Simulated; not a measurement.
# From log10 p(O2) of oxide 1 back to temperature T

Model: Ellingham lines: oxide stability, oxygen pressures, gas ratios and reactions at interfaces. Computed by a small Python program. Command: `OMP_NUM_THREADS=1 python calculate.py 3014336 3014337 out.jsonl elling inv`. One thread of a shared host (Intel(R) Xeon(R) Processor @ 2.30GHz), about 0.01 s of CPU time with the checks.

dG = dH - T dS with constant dH and dS, pure solids at unit activity unless said otherwise, pressures in bar. The gas reaction is 2 H2 + O2 -> 2 H2O. Melting, changes of phase, lower oxides and carbides, which would bend or add lines, are left out.

Inputs (values chosen for the exercise, modelled on NiO (oxide 1) and SiO2 (oxide 2)): dH of oxide 1 = -475.6 kJ/mol O2; dS of oxide 1 = -170 J/(mol K); dH of oxide 2 = -913.1 kJ/mol O2; dS of oxide 2 = -173 J/(mol K).

Reactions per mole of O2: 2 Ni + O2 -> oxide 1; Si + O2 -> oxide 2.

Constants: R = 8.314462618 J/(mol K).

Method. dG = dH - T dS; metal and oxide coexist at log10 p(O2) = dG/(R T ln 10).

Task: A run gave the result below. Find the temperature T, known to lie between 560 and 1400 K.

log10 p(O2) of oxide 1 = -19.57328

Result:

Each step takes the trial c = (a f_b - b f_a)/(f_b - f_a), f being the result less the target and a, b, c the logarithms of the listed values; c replaces end b, the old b replaces a if the sign of f changed, and otherwise f_a is halved.

Scan of the range:
```
temperature T (K)  log10 p(O2) of oxide 1
560                              -35.4816
652                              -29.2220
760                              -23.8075
885                              -19.1907
1030                             -15.2390
1200                             -11.8222
1400                              -8.8648
```

False position (Illinois rule, in the logarithm of the input) inside the bracket:
```
step    end a    end b    trial  log10 p(O2) of oxide 1
1     760.000  885.000  873.903                -19.5471
2     760.000  873.903  872.416                -19.5956
3     873.903  872.416  873.100                -19.5733
4     872.416  873.100  873.100                -19.5733
```

log10 p(O2) of oxide 1 rises at every point of a 13-point scan of the range (every second point is shown), so one value fits; it is bracketed by 760 and 885. Answer: temperature T = 873.1 K.
